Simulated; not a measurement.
# Nanowire ballistic transistor, top-of-the-barrier model, step by step

A small program, about 0.09 s, one thread, Intel Xeon 2.30GHz (shared host): `OMP_NUM_THREADS=1 python calculate.py 2400111 2400112 out.jsonl` Printed values are rounded.

At the top of the source barrier, states moving towards the drain are filled by the source (Fermi level 0) and states moving back by the drain (Fermi level -q Vd); nothing scatters. U is the shift of the band edge there, set by the capacitances CG, CD and CS (the total) and by the charge. Parabolic one-dimensional subbands; the source is grounded.

Values chosen for this exercise; mass and valleys close to those of InGaAs:
```
symbol,value,unit,meaning
T,77,K,temperature
m,0.0439,m0,effective mass
gv,1,,valley degeneracy
eox,3.9,,relative permittivity of the gate insulator
tox,3.1,nm,insulator thickness
d,6,nm,wire diameter
dE,0.07,eV,offset of a second subband (0: none)
aG,0.84,,gate control CG/CS
aD,0.01,,drain control CD/CS
E0,0.36,eV,band edge at the barrier top above the source Fermi level at zero bias
Vg,0.6,V,gate voltage
Vd,0.1,V,drain voltage
```

Constants: q = 1.602176634e-19 C, kB = 1.380649e-23 J/K, hbar = 1.054571817e-34 J s, h = 6.62607015e-34 J s, m0 = 9.1093837015e-31 kg, Vt = kB T/q, eps0 = 8.8541878128e-14 F/cm where lengths are in cm. Results are converted to the units shown.

## Density of states, capacitances and charge at zero bias

N0 = gv sqrt(2 m kB T/pi)/hbar, CG = 2 pi eps0 eox/ln(1 + 2 tox/d), CS = CG/aG, n0 = n at U = 0 and Vd = 0. eta1 = -(E0 + U)/Vt, eta2 = eta1 - Vd/Vt, n = (N0/2)[F_(-1/2)(eta1) + F_(-1/2)(eta2)], F_(-1/2)(x) = (1/sqrt(pi)) int_0^infinity u^(-1/2)/(1 + exp(u - x)) du. Each F is summed over the two subbands, F(eta) + F(eta - dE/Vt), which share the mass. UL = -(aG Vg + aD Vd).

N0 = 4.93319e5 cm^-1
CG = 3.05726 pF/cm
CS = 3.63960 pF/cm
n0 = 1.35064e-18 cm^-1
UL = -0.505 eV

## Iteration 1: self-consistent potential at the barrier top

U at the start (U = UL) = -0.505 eV

eta1 = -(E0 + U)/Vt, eta2 = eta1 - Vd/Vt, n = (N0/2)[F_(-1/2)(eta1) + F_(-1/2)(eta2)], F_(-1/2)(x) = (1/sqrt(pi)) int_0^infinity u^(-1/2)/(1 + exp(u - x)) du. Each F is summed over the two subbands, F(eta) + F(eta - dE/Vt), which share the mass. U(out) = UL + q (n - n0)/CS. Newton step: U(new) = U + (U(out) - U)/(1 + CQ/CS), CQ = (q/Vt) dn/d(eta1) with both F' summed; F' = dF_(-1/2)/dx.

eta1 = 21.8527
eta2 = 6.78186
n = 2.95563e6 cm^-1
U(out) = -0.374891 eV
CQ = 3.19968 pF/cm
U after iteration 1 = -0.435761 eV

## Iteration 2: self-consistent potential at the barrier top

As before.

eta1 = 11.4178
eta2 = -3.65300
n = 1.18254e6 cm^-1
U(out) = -0.452944 eV
CQ = 3.79470 pF/cm
U after iteration 2 = -0.444173 eV

## Course of the iteration: self-consistent potential at the barrier top

Stop when U changes by less than 1e-9 eV, or after 90 iterations.

Course of the iteration:

| iteration | U (eV) | \|change\| (eV) |
|---|---|---|
| 1 | -0.435761 | 0.0692 |
| 2 | -0.444173 | 8.41e-3 |
| 3 | -0.444102 | 7.11e-5 |
| 4 | -0.444102 | 2.64e-9 |
| 5 | -0.444102 | 0 |

Converged in 5 iterations. At the end the number of correct digits about doubles with each step.

## Current, mean velocity and share of the gate voltage

converged U = -0.444102 eV

N0 = gv sqrt(2 m kB T/pi)/hbar, CG = 2 pi eps0 eox/ln(1 + 2 tox/d), CS = CG/aG, n0 = n at U = 0 and Vd = 0. eta1 = -(E0 + U)/Vt, eta2 = eta1 - Vd/Vt, n = (N0/2)[F_(-1/2)(eta1) + F_(-1/2)(eta2)], F_(-1/2)(x) = (1/sqrt(pi)) int_0^infinity u^(-1/2)/(1 + exp(u - x)) du. Each F is summed over the two subbands, F(eta) + F(eta - dE/Vt), which share the mass. I = gv (2 q^2/h) Vt [ln(1 + exp eta1) - ln(1 + exp eta2)], summed over both subbands. Mean velocity I/(q n). CQ = (q/Vt) dn/d(eta1); the band edge follows the gate as -dU/dVg = aG/(1 + CQ/CS).

eta1 = 12.6749
n = 1.38339e6 cm^-1
I = 7.62211 uA
mean velocity = 3.43890e7 cm/s
CQ = 3.88101 pF/cm
-dU/dVg = 0.406518 eV/V

The carriers from the source are degenerate (eta1 = 12.7), and the mean velocity is 2.64 times vT = sqrt(2 kB T/(pi m)) = 1.30e7 cm/s.
